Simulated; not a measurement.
# From Si/Cl in equilibrium back to source per H2 in the feed y_s

Model: gas equilibrium in the Si-H-Cl system over solid silicon: deposition, etching and selectivity. Computed by a small Python program. Command: `OMP_NUM_THREADS=1 python calculate.py 3000374 3000375 out.jsonl sicl inv`. One thread of a shared host (Intel(R) Xeon(R) Processor @ 2.30GHz), about 0.4 s of CPU time with the checks.

Ideal gas over pure silicon; species H2, HCl, SiCl4, SiHCl3, SiH2Cl2, SiCl2; Cl2 and SiH4 are negligible. Pressures in bar.

Inputs (values chosen for the exercise, modelled on the Si-H-Cl system):

| quantity | value | unit |
|---|---|---|
| temperature T | 1440 | K |
| pressure p | 1 | bar |
| HCl per H2 in the feed y_h | 0 | - |
| start: log10 p(HCl)/bar | -3 | - |
| largest number of steps | 60 | - |

Silicon source: SiHCl3.

dH of formation from Si, H2, Cl2 (kJ/mol): HCl -94.6, SiCl4 -662, SiHCl3 -500, SiH2Cl2 -325.4, SiCl2 -170.1

dS of formation (J/(mol K)): HCl 6.18, SiCl4 -126, SiHCl3 -106, SiH2Cl2 -89.3, SiCl2 35.3

Constants: R = 8.314462618 J/(mol K).

Method:
- Per H2: Cl = 3 y_s + y_h, H = 2 + 1 y_s + y_h, Si = y_s. Cl/H is conserved; Si/Cl is not.
- K_i = exp[-(dH_i - T dS_i)/(R T)]. Eliminating Cl2 with HCl, a species SiH_a Cl_c has p = K_i K_HCl^(-c) p(HCl)^c p(H2)^((a - c)/2) =: Q_i p(HCl)^c p(H2)^((a - c)/2).
- Two unknowns: for a trial p(HCl), p(H2) follows from the sum of pressures = p; the residual is r = log10[(sum c p)/(2 p(H2) + sum a p)] - log10(Cl/H), the sums running over all species with c chlorine and a hydrogen atoms, HCl included.
- Newton steps in log10 p(HCl) with a backward difference of 1e-6; where no p(H2) fits (a dash) the trial is lowered by 0.5 and later steps stay below it, by halving; the larger root for p(H2) is taken; stop at |r| < 1e-10.
- (Si/Cl) in equilibrium = sum of silicon species/(sum c p). Yield = 1 - (Si/Cl)eq/(Si/Cl)feed: positive for deposition, negative for etching. The feed is at the boundary when y_s/(Cl per H2) equals the equilibrium ratio.

Task: A run gave the result below. Find the source per H2 in the feed y_s, known to lie between 0.00079 and 0.0013.

Si/Cl in equilibrium = 0.01185028

Result:

Each step takes the trial c = (a f_b - b f_a)/(f_b - f_a), f being the result less the target and a, b, c the logarithms of the listed values; c replaces end b, the old b replaces a if the sign of f changed, and otherwise f_a is halved.

Scan of the range:

| source per H2 in the feed y_s | Si/Cl in equilibrium |
|---|---|
| 0.000790 | 0.0084340 |
| 0.000858 | 0.0091446 |
| 0.000933 | 0.0099257 |
| 0.001010 | 0.0107246 |
| 0.001100 | 0.0116545 |
| 0.001200 | 0.0126829 |
| 0.001300 | 0.0137063 |

False position (Illinois rule, in the logarithm of the input) inside the bracket:

| step | end a | end b | trial | Si/Cl in equilibrium |
|---|---|---|---|---|
| 1 | 0.00110000 | 0.00120000 | 0.00111837 | 0.0118438 |
| 2 | 0.00120000 | 0.00111837 | 0.00111898 | 0.0118501 |
| 3 | 0.00120000 | 0.00111898 | 0.00111902 | 0.0118505 |
| 4 | 0.00111898 | 0.00111902 | 0.00111900 | 0.0118503 |

Si/Cl in equilibrium rises at every point of a 13-point scan of the range (every second point is shown), so one value fits; it is bracketed by 0.00110 and 0.00120. Answer: source per H2 in the feed y_s = 0.001119.
